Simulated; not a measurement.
Which input was changed? Model: low-temperature mobility of a two-dimensional electron gas with static screening. Computed by a small Python program. Command: `OMP_NUM_THREADS=1 python calculate.py 3014318 3014319 out.jsonl twodeg which`. One thread of a shared host (Intel(R) Xeon(R) Processor @ 2.30GHz), about 0.4 s of CPU time with the checks.

One subband is filled, the gas is degenerate and scatters at the Fermi circle; one permittivity serves on both sides of the interface. All formulas are in SI units, masses times m_0. Piezoelectric and polar phonons are left out, and n_s is taken as set by a gate, independent of N_i.

Inputs (values chosen for the exercise, modelled on a GaN heterojunction):

| quantity | value | unit |
|---|---|---|
| in-plane mass m | 0.197 | m_0 |
| mass across the layer m_z | 0.197 | m_0 |
| permittivity eps | 9.56 | - |
| valley degeneracy g_v | 1 | - |
| sheet density n_s | 9.1e+12 | 1/cm^2 |
| depletion charge N_d | 4.4e+10 | 1/cm^2 |
| roughness height Delta | 0.19 | nm |
| correlation length Lambda | 12 | nm |
| remote charge density N_i | 7.9e+10 | 1/cm^2 |
| distance d of the charges from the interface | 2 | nm |
| density rho | 6150 | kg/m^3 |
| sound velocity v_l | 7960 | m/s |
| deformation potential D_A | 8.9 | eV |
| temperature T | 40 | K |

Wave function: Fang-Howard. Roughness spectrum: Gaussian.

Constants: m_0 = 9.1093837015e-31 kg; e = 1.602176634e-19 C; eps_0 = 8.8541878128e-12 F/m; hbar = 1.054571817e-34 J s; k_B = 1.380649e-23 J/K.

Method:
- k_F = sqrt(2 pi n_s/g_v); E_F = hbar^2 k_F^2/(2 m); q_TF = g_v m e^2/(2 pi eps eps_0 hbar^2); Fang-Howard parameter b = [12 m_z e^2 (N_d + 11 n_s/32)/(eps eps_0 hbar^2)]^(1/3), mean depth 3/b; effective field F = e (N_d + n_s/2)/(eps eps_0).
- Form factors with u = q/b: screening G(q) = [1 + 9u/8 + 3u^2/8]/(1 + u)^3, remote charge P(q) = exp(-q d)/(1 + u)^3. Dielectric function eps(q) = 1 + q_TF G(q)/q, with q = 2 k_F sin(theta/2).
- Roughness: <|U|^2> = (e F)^2 S(q), S = pi Delta^2 Lambda^2 exp(-q^2 Lambda^2/4).
- 1/tau_t = (m/(pi hbar^3)) int_0^pi (1 - cos theta) <|U|^2>/eps(q)^2 dtheta; the quantum rate 1/tau_q drops the factor (1 - cos theta); 200 Gauss-Legendre points in s with theta = pi s^2, s from 0 to 1; mu = e tau_t/m.
- Remote charges: <|U|^2> = N_i [e^2 P(q)/(2 eps eps_0 q)]^2.
- Unscreened deformation potential in equipartition: 1/tau = m D_A^2 k_B T I/(rho v_l^2 hbar^3), I = int |psi|^4 dz = 3 b/16 for the Fang-Howard function (used for both wave-function options); mu = e tau/m. Bloch-Grueneisen temperature T_BG = 2 hbar v_l k_F/k_B.
- At the Fermi circle the rates add, so 1/mu is the sum; sheet resistance 1/(n_s e mu); mean free path hbar k_F mu/e; the quantum time adds the rates 1/tau_q, with the isotropic acoustic rate e/(m mu).

Task: One of these inputs alone was changed, within the range given: permittivity eps (4.78 to 19.12); sheet density n_s (4.55e+12 to 1.82e+13); depletion charge N_d (2.2e+10 to 8.8e+10); temperature T (20 to 80). Which one, and to what value?

Results:

| run | remote-charge mobility (cm^2/(V s)) | Dingle ratio tau_t/tau_q | roughness mobility (cm^2/(V s)) |
|---|---|---|---|
| before | 1684943 | 7.644582 | 377748.3 |
| after | 1503038 | 7.260132 | 389387.2 |

Result:

Each candidate set to reproduce remote-charge mobility, and what it then gives:

| candidate | range searched | value needed | Dingle ratio tau_t/tau_q | roughness mobility (cm^2/(V s)) |
|---|---|---|---|---|
| permittivity eps | 4.78 to 19.12 | 8.581 | 7.6071 | 3.5986e+05 |
| sheet density n_s (1/cm^2) | 4.55e+12 to 1.82e+13 | 8.310e12 | 7.2601 | 3.8939e+05 |
| depletion charge N_d (1/cm^2) | 2.2e+10 to 8.8e+10 | out of reach | - | - |
| temperature T (K) | 20 to 80 | no effect | - | - |

Only sheet density n_s fits every result: it went from 9.1e+12 to 8.31e12 1/cm^2. The next best candidate, permittivity eps, misses one result by 7.6 %.

Caution: T is below the Bloch-Grueneisen temperature T_BG, so equipartition fails: the acoustic mobility is only a lower bound and the acoustic share of 1/mu is overstated.
